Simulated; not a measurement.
A single thermoelectric leg as a cooler, constant properties: two steps of the calculation.

One leg between Th and Tc = Th - dT, with R = (l/sg + 2 rc)/A and K = ka A/l. Half of the Joule heat, contacts included, reaches each end.

Values chosen for this exercise:
- S = 211 uV/K (size of the Seebeck coefficient)
- sg = 260 S/cm (electrical conductivity)
- ka = 1.18 W/(m K) (thermal conductivity)
- l = 2.4 mm (leg length)
- A = 2.3 mm^2 (leg area)
- Th = 350 K (hot-side temperature)
- rc = 3e-6 ohm cm^2 (resistivity of each of the two contacts)
- dT = 11 K (temperature difference)

Question 1. Resistance, conductance and the largest temperature difference. Z = S^2/(R K); the lowest cold side is Tc,min = (sqrt(1 + 2 Z Th) - 1)/Z, so dT,max = Z Tc,min^2/2.

Wanted: R; K; Z; Z Th; dT,max.

Answer 1.

R = 40.39 mohm
K = 1.131 mW/K
Z = 0.9746 x 1e-3 1/K
Z Th = 0.3411
dT,max = 45.26 K

Question 2. The two working points. Qc = S Tc I - I^2 R/2 - K dT, power W = S dT I + I^2 R, COP = Qc/W. Qc is largest at I_q = S Tc/R, and COP at I_c = S dT/(R (Mz - 1)), Mz = sqrt(1 + Z (Th + Tc)/2), where COP = (Tc/dT)(Mz - Th/Tc)/(Mz + 1).

Wanted: I_q; Qc at I_q; COP at I_q; I_c; Qc at I_c; COP at I_c.

Answer 2.

I_q = 1.771 A
Qc at I_q = 50.89 mW
COP at I_q = 0.3892
I_c = 0.3689 A
Qc at I_c = 11.20 mW
COP at I_c = 1.763

The best COP is 5.72 % of the Carnot value Tc/dT, and it costs 78.0 % of the largest cooling power.

Computed by a small program: `OMP_NUM_THREADS=1 python calculate.py 2800126 2800127 out.jsonl`, one thread of a shared Intel Xeon 2.30GHz, about 0.01 s for the whole run.
